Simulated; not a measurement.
Hydrogen passivation and dissociation of interface defects with a spread of activation energies: one step, computed by a small program.

Active defects P react as P + H2 -> HP + H and HP -> P + H; released atomic hydrogen is removed. All defects start active. Activation energies are normally distributed, independently for the two reactions.

Question. Sites at the mean energies. a = k_f0 [H2] exp(-E_f/k_B T), b = k_d0 exp(-E_d/k_B T); the active share of one kind of site is b/(a + b) + (a/(a + b)) exp(-(a + b) t).

Inputs (values chosen for the exercise, close to those used for dangling bonds at Si/SiO2): mean passivation energy E_f = 1.44 eV; prefactor k_f0 = 4.5e-08 cm^3/s; mean dissociation energy E_d = 2.88 eV; prefactor k_d0 = 9.5e+12 1/s; dissolved hydrogen [H2] = 1.1e+18 cm^-3; anneal temperature T = 1000 K; anneal time t = 370 s.

Ambient: hydrogen.

Constants: k_B = 8.617333262e-05 eV/K.

Give: passivation rate a; dissociation rate b; active share, single energy; steady active share, single energy.

Answer.

passivation rate a = 2737 1/s

dissociation rate b = 0.02905 1/s

active share, single energy = 1.061e-05

steady active share, single energy = 1.061e-05

Timing: the run behind this needed 0.02 s of wall time on one thread of Intel Xeon at 2.3 GHz. The host was shared with other jobs, which can slow a run.
